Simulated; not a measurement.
Thermal, flicker and telegraph noise of a field-effect transistor. Changing the width W. Computed by a small Python program. Command: `OMP_NUM_THREADS=1 python calculate.py 3011201 3011202 out.jsonl noise sweep`. One thread of a shared host (Intel(R) Xeon(R) Processor @ 2.30GHz), about 0.01 s of CPU time with the checks.

Strong inversion, threshold roll-off and channel-length modulation left out; noise sources are uncorrelated and are given as one-sided spectral densities.

Inputs (values chosen for the exercise, modelled on a high-k silicon transistor):
```
quantity                        value         unit
length L                          290           nm
electrical oxide thickness t      1.3           nm
mobility mu                       410   cm^2/(V s)
saturation velocity v_s          0.76     1e7 cm/s
overdrive V_ov                    0.6            V
thermal noise factor gamma        1.2            -
oxide trap density N_t        2.8e+16  1/(eV cm^3)
oxide barrier phi                 2.3           eV
oxide mass m_ox                   0.2          m_0
frequency f                       100           Hz
temperature T                     300            K
```

Operating region: saturation. Flicker model: number fluctuation.

Constants: eps_0 = 8.8541878128e-12 F/m; hbar = 1.054571817e-34 J s; m_0 = 9.1093837015e-31 kg; e = 1.602176634e-19 C; k_B = 8.617333262e-05 eV/K; k_B = 1.380649e-23 J/K.

Method:
- C_ox = 3.9 eps_0/t; V_c = 2 v_s L/mu; I = W C_ox v_s V_ov^2/(V_ov + V_c); g_m = W C_ox v_s V_ov (V_ov + 2 V_c)/(V_ov + V_c)^2; g_d0 = mu C_ox (W/L) V_ov.
- Tunnelling length lambda = hbar/(2 sqrt(2 m_ox phi)); flat-band noise S_Vfb = e^2 k_B T lambda N_t/(W L C_ox^2 f). S_I = g_m^2 S_Vfb.
- Thermal: S_I = 4 k_B T gamma g_d0; input-referred S_V = S_I/g_m^2; corner f_c where flicker equals thermal.
- Total input noise from 1 Hz to f_c: sqrt(S_V,thermal [f_c ln(f_c/1 Hz) + f_c - 1 Hz]).
- Active traps per decade of time constant: N_dec = N_t k_B T W L lambda ln(10); a single trap at the interface shifts the threshold by e/(W L C_ox) and the current by g_m times that; tunnelling depth for frequency f, z = lambda ln(1/(2 pi f tau_0)), tau_0 = 1e-10 s.

One run for each value; columns: (1) width W (micrometre); (2) input noise up to f_c (microvolt); (3) input-referred thermal noise (nV/sqrt(Hz)); (4) corner frequency f_c (Hz); (5) traps per decade:
```
(1)      (2)     (3)         (4)         (5)
0.27  25.962  10.850  4.1111e+05  1.8779e-02
0.71  16.010   6.691  4.1111e+05  4.9383e-02
1.9    9.787   4.090  4.1111e+05  1.3215e-01
5      6.033   2.521  4.1111e+05  3.4777e-01
13     3.741   1.564  4.1111e+05  9.0419e-01
35     2.280   0.953  4.1111e+05  2.4344e+00
92     1.406   0.588  4.1111e+05  6.3989e+00
240    0.871   0.364  4.1111e+05  1.6693e+01
```

Describe and explain the trends.

Over the rows, input noise up to f_c (microvolt) falls from 26.0 to 0.871 (exponent d ln y / d ln x about -0.50 throughout); input-referred thermal noise (nV/sqrt(Hz)) falls from 10.9 to 0.364 (exponent d ln y / d ln x about -0.50 throughout); corner frequency f_c (Hz) does not change. The exponent of input-referred thermal noise stays at -0.50: parallel devices average. The exponent of corner frequency f_c stays at 0: both noises scale as 1/W at the input.

Caution (rows 0.270, 0.710, 1.90, 5.00, 13.0): fewer than one trap per decade of time constant is active, so one device shows telegraph steps and the 1/f law is only a mean over many devices. Caution (all rows): the probed depth exceeds the electrical oxide thickness, so in a plain SiO2 film traps would exchange with the gate and the 1/f law flattens.
